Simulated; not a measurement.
From total A back to growth temperature T_g: self-consistent Fermi level with native defects, at growth and after a quench. Computed by a small Python program. Command: `OMP_NUM_THREADS=1 python calculate.py 3003282 3003283 out.jsonl scfermi inv`. One thread of a shared host (Intel(R) Xeon(R) Processor @ 2.30GHz), about 0.1 s of CPU time with the checks.

Energies are counted from the top of the valence band (VBM); when the gap shrinks with temperature the conduction band moves and the levels stay. The added dopant is taken as fully ionised. D and A draw on one reservoir with opposite signs, as the two vacancies of a compound do.

Inputs (values chosen for the exercise, with bands modelled on GaP): gap E_g at 300 K = 2.24 eV; slope -dE_g/dT above 300 K = 0.00046 eV/K; electron mass m_e = 0.492 m_0; valleys M_c = 3; hole mass m_h = 0.769 m_0; E_f of the neutral native donor D = 2.864 eV; E_f of the neutral native acceptor A = 3.569 eV; shift s of the chemical potential = -0.21 eV; site density N_s = 4.2e+22 cm^-3; dopant density N_X = 1.4e+18 cm^-3.

Added shallow dopant: donor.

levels of D above the VBM, most positive state first (eV): [1.48, 1.58, 1.73]

levels of A above the VBM, (0/-1) first (eV): [0.481, 0.83]

Constants: m_0 = 9.1093837015e-31 kg; k_B = 1.380649e-23 J/K; h = 6.62607015e-34 J s; k_B = 8.617333262e-05 eV/K.

Method:
- E_f(D, 0) = input + s and E_f(A, 0) = input - s; E_f(q, E_F = 0) follows from the levels, eps(q/q-1) = E_f(q - 1) - E_f(q) at E_F = 0.
- E_g(T) = E_g - slope x max(0, T - 300 K).
- N_c = 2 M_c (2 pi m_e k_B T/h^2)^(3/2) and N_v = 2 (2 pi m_h k_B T/h^2)^(3/2), masses in units of m_0.
- At growth T = T_g.
- n = N_c F_1/2((E_F - E_g)/k_B T), p = N_v F_1/2(-E_F/k_B T).
- F_1/2(eta) = (2/sqrt(pi)) int_0^infinity sqrt(x)/(1 + exp(x - eta)) dx, by the trapezoid rule in t = sqrt(x) with step 0.02 up to t = 12 (for eta < -12 by exp(eta) - exp(2 eta)/2^(3/2)).
- In equilibrium c_q = N_s exp(-(E_f(q, 0) + q E_F)/k_B T).
- Net charge = p - n + sum q c_q + N_X; the log ratio is ln(positive charge/negative charge).
- E_F is the root of the log ratio, by 50 bisections between -0.5 eV and E_g + 0.5 eV.

Task: A run gave the result below. Find the growth temperature T_g, known to lie between 550 and 1800 K.

total A = 1.695277e+12 cm^-3

Result:

Each step takes the trial c = (a f_b - b f_a)/(f_b - f_a), f being the result less the target and a, b, c the logarithms of the listed values; c replaces end b, the old b replaces a if the sign of f changed, and otherwise f_a is halved.

Scan of the range:
```
growth temperature T_g (K)  total A (cm^-3)
550                             4.03689e+11
670                             7.85880e+11
817                             1.22372e+12
995                             1.58002e+12
1210                            1.78915e+12
1480                            1.85154e+13
1800                            7.55491e+14
```

False position (Illinois rule, in the logarithm of the input) inside the bracket:
```
step    end a    end b    trial  total A (cm^-3)
1      995.00  1210.00  1108.27      1.70489e+12
2      995.00  1108.27  1091.32      1.69024e+12
3     1108.27  1091.32  1097.12      1.69538e+12
4     1091.32  1097.12  1097.00      1.69528e+12
5     1091.32  1097.00  1097.00      1.69528e+12
6     1097.00  1097.00  1097.00      1.69528e+12
7     1097.00  1097.00  1097.00      1.69528e+12
```

Total A rises at every point of a 13-point scan of the range (every second point is shown), so one value fits; it is bracketed by 995 and 1210. Answer: growth temperature T_g = 1097 K.
